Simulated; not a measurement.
# Charge stability of a double quantum dot, constant-interaction model with a charge sensor: what changes with what

Capacitance matrix C = [[C1, -Cm], [-Cm, C2]], C1 = G1 + X1 + Cm + L1, C2 = G2 + X2 + Cm + L2. Gate charges n1 = (G1 V1 + X1 V2)/q, n2 = (X2 V1 + G2 V2)/q. The state (N1, N2) has U = (1/2) d^T E d with d = (N1 - n1, N2 - n2) and E = q^2 C^(-1). Leads at 0 V; no tunnel coupling, spin or level spacing. The sensor reads s1 <N1> + s2 <N2>.

Parameters, values chosen for the exercise: gate 1 to dot 1 G1 = 3.7 aF; gate 2 to dot 2 G2 = 3.1 aF; gate 2 to dot 1 X1 = 0.55 aF; gate 1 to dot 2 X2 = 0.98 aF; between the dots Cm = 4.3 aF; dot 1 to leads and ground L1 = 21 aF; dot 2 to leads and ground L2 = 19 aF; sensor weight of dot 1 s1 = 0.57; sensor weight of dot 2 s2 = 0.43; temperature T = 2 K; voltage of gate 2 V2 = 14.8 mV.

Constants: q = 1.602176634e-19 C, kB = 1.380649e-23 J/K, Vt = kB T/q. Results are converted to the units shown.

Each table varies one quantity; the others keep the values above.

## Across the interdot transition

The gate charges are n1 = 0.5000 + x, n2 = 0.5000 - x, a line through the middle of the (1,0)-(0,1) boundary. The detuning is U(0,1) - U(1,0); thermal means over all states within two electrons.

Across the interdot transition:
```
x       detuning (meV)       <N1>       <N2>   sensor
-0.11          -1.0774  0.0059073    0.99507  0.43125
-0.079         -0.7738   0.020014    0.98165  0.43352
-0.053         -0.5191   0.062816    0.93939  0.43974
-0.026         -0.2547    0.20514    0.79680  0.45955
0               0.0000    0.50000    0.50000  0.50000
0.026           0.2547    0.79486    0.20320  0.54045
0.053           0.5191    0.93718   0.060607  0.56026
0.079           0.7738    0.97999   0.018353  0.56648
0.11            1.0774    0.99409  0.0049292  0.56875
```

What does the table show?

<N1> rises from 0.00591 to 0.994 while <N2> falls from 0.995 to 0.00493; their sum stays within 0.0022 of 1. The detuning moves by EC1 + EC2 - 2 ECm = 9.79 meV for each unit of x. The step is broader than a Fermi function of width kB T = 0.172 meV, since (0,0) and (1,1) lie only ECm/2 = 2.5 kB T above the two states at x = 0 and are populated too.

## From two dots to one

The states (0,0), (1,0), (0,1) meet where E n = (EC1/2, EC2/2), and (1,1), (1,0), (0,1) where E n = (EC1/2 + ECm, EC2/2 + ECm); the gate voltages follow from n.

Results:
```
Cm (aF)  EC1 (meV)  ECm (meV)  ECm/EC1  separation of the triple points in n1 + n2
0.24         6.286    0.06469  0.01029                                     0.01952
0.6          6.202     0.1571  0.02534                                     0.04740
1.5          6.010     0.3668  0.06103                                      0.1106
3.9          5.605     0.8102   0.1446                                      0.2444
9.8          4.987      1.486   0.2981                                      0.4483
63           3.802      2.783   0.7319                                      0.8393
160          3.527      3.083   0.8739                                      0.9299
```

Estimate the missing row, Cm = 25 aF.

Computed row:
```
Cm (aF)  EC1 (meV)  ECm (meV)  ECm/EC1  separation of the triple points in n1 + n2
25           4.301      2.236   0.5200                                      0.6746
```

With this row back in the table: ECm/EC1 rises from 0.0103 to 0.874 (it equals Cm/C2), and the separation rises from 0.0195 to 0.930. Zero means a square lattice of independent dots; 1 means parallel lines one electron apart, as for a single large dot. EC1 falls from 6.29 to 3.53 meV.

## A scan of gate 1

Same model as above.

Thermal means over all states within two electrons of the gate charges.

A scan of gate 1:
```
V1 (mV)   <N1>   <N2>  sensor  N1 of the ground state  N2 of the ground state
9.21     0.003  0.016   0.008                       0                       0
17.5     0.579  0.084   0.366                       1                       0
25.9     0.996  0.027   0.579                       1                       0
34.2     1.000  0.277   0.689                       1                       0
42.5     1.000  0.855   0.938                       1                       1
50.9     1.000  0.989   0.995                       1                       1
59.2     1.013  0.998   1.007                       1                       1
67.5     1.882  0.994   1.500                       2                       1
75.8     2.000  1.000   1.570                       2                       1
84.2     2.000  1.000   1.570                       2                       1
92.5     2.000  1.000   1.570                       2                       1
101      2.014  1.000   1.578                       2                       1
109      2.876  1.000   2.069                       3                       1
```

Read the table: what changes, and by how much?

The ground state changes 4 time(s) between the rows listed: (0,0) to (1,0); (1,0) to (1,1); (1,1) to (2,1); (2,1) to (3,1). Adding to dot 1 moves the sensor by s1 = 0.57, adding to dot 2 by s2 = 0.43, and a shift from dot 2 to dot 1 by 0.140. Far from triple points dot 1 gains an electron about every q/(G1 + X2 Cm/C2) = 41.6 mV.

A small program, about 0.01 s, one thread, Intel Xeon 2.30GHz (shared host): `OMP_NUM_THREADS=1 python calculate.py 2470025 2470026 out.jsonl`
